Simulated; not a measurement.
Transient enhanced diffusion after implantation: plus-n interstitials, dissolving clusters and loss to the surface. From one set of inputs to another, one input at a time. Computed by a small Python program. Command: `OMP_NUM_THREADS=1 python calculate.py 3022238 3022239 out.jsonl ted ladder`. One thread of a shared host (Intel(R) Xeon(R) Processor @ 2.30GHz), about 0.01 s of CPU time with the checks.

The implant leaves n Q interstitials in clusters at depth R_p. While clusters last they hold the free interstitials at a supersaturation S = C_I/C_I*; interstitials drain to the surface, and the part f_I of the dopant diffusion that uses interstitials speeds up in proportion to S.

The inputs printed are set A. Set A is modelled on boron in silicon; the values taken over come from a set modelled on phosphorus in silicon. Inputs not listed in the table keep their values of set A, so the rows need not describe a real material.

Inputs (values chosen for the exercise, modelled on boron in silicon):

| quantity | value | unit |
|---|---|---|
| dopant prefactor D0 | 0.941 | cm^2/s |
| dopant activation energy E | 3.52 | eV |
| interstitial share f_I of the diffusion | 1 | - |
| prefactor of D_I C_I* | 1.6e+26 | 1/(cm s) |
| activation energy of D_I C_I* | 4.94 | eV |
| prefactor S0 of the supersaturation | 9.3e-05 | - |
| energy E_S of the supersaturation | 1.48 | eV |
| implant dose Q | 3.1e+13 | 1/cm^2 |
| interstitials kept per ion n | 2 | - |
| depth of the damage R_p | 16 | nm |
| surface recombination length L_s | 16 | nm |
| starting width of the dopant profile sigma_0 | 17 | nm |
| anneal (peak) temperature T | 975 | C |
| hold time t | 6.3 | s |

Anneal: isothermal.

Constants: k_B = 8.617333262e-05 eV/K.

Method:
- D* = D0 exp(-E/(k_B T)); D_I C_I* = P0 exp(-E_I/(k_B T)); S = 1 + S0 exp(E_S/(k_B T)); flux to the surface J = D_I C_I* (S - 1)/(R_p + L_s); D/D* = f_I S + (1 - f_I)/S, taking vacancies as depleted to 1/S. 1 nm = 1e-7 cm.
- Temperatures in kelvin are T(C) + 273.15.
- The clusters last tau = n Q/J. If they dissolve fully at this T, the extra budget is (D/D* - 1) D* tau.
- Isothermal: T is constant for the time t. Integrate dN/dt = -J while N > 0 from N = n Q, and d(Dt)/dt = D* (D/D*) while N > 0, D* afterwards; sigma^2 = sigma_0^2 + 2 (Dt).

Each row keeps all changes above it:

| input moved | from | to | budget (Dt) with the transient (cm^2) | duration tau (s) | extra budget if complete (cm^2) |
|---|---|---|---|---|---|
| set A | - | - | 6.6825e-13 | 1.247 | 6.3195e-13 |
| prefactor of D_I C_I* (1/(cm s)) and activation energy of D_I C_I* (eV) | 1.6e+26, 4.94 | 1.4e+26, 4.96 | 9.0613e-13 | 1.716 | 8.6983e-13 |
| dopant prefactor D0 (cm^2/s) and dopant activation energy E (eV) | 0.941, 3.52 | 5.1, 3.66 | 1.3362e-12 | 1.716 | 1.2827e-12 |
| depth of the damage R_p (nm) | 16 | 13 | 1.2160e-12 | 1.555 | 1.1624e-12 |
| surface recombination length L_s (nm) | 16 | 2.6 | 6.7884e-13 | 0.836 | 6.2531e-13 |
| anneal (peak) temperature T (C) | 975 | 875 | 8.0876e-13 | 14.005 | 1.7918e-12 |
| implant dose Q (1/cm^2) | 3.1e+13 | 6.3e+13 | 8.0876e-13 | 28.462 | 3.6413e-12 |
| hold time t (s) | 6.3 | 170 | 3.7159e-12 | 28.462 | 3.6413e-12 |

Budget (Dt) with the transient goes from 6.68e-13 to 3.72e-12, a factor 5.56 in all. The largest single move comes from hold time t (a factor 4.59), and surface recombination length L_s works against it (a factor 0.558). Duration tau goes from 1.25 to 28.5, a factor 22.8 in all. The largest single move comes from anneal (peak) temperature T (a factor 16.7), and surface recombination length L_s works against it (a factor 0.538). Extra budget if complete goes from 6.32e-13 to 3.64e-12, a factor 5.76 in all. The largest single move comes from anneal (peak) temperature T (a factor 2.87), and surface recombination length L_s works against it (a factor 0.538). The single moves hold for this order of the switches; the total does not depend on the order.

Caution (all rows): a constant S is a simplification: real clusters ripen, so S falls during the anneal; extrinsic diffusion, dopant clustering and the effect of the surface on the dopant profile are ignored.

Extremes, crossings and ranges named in words are read from the listed rows.
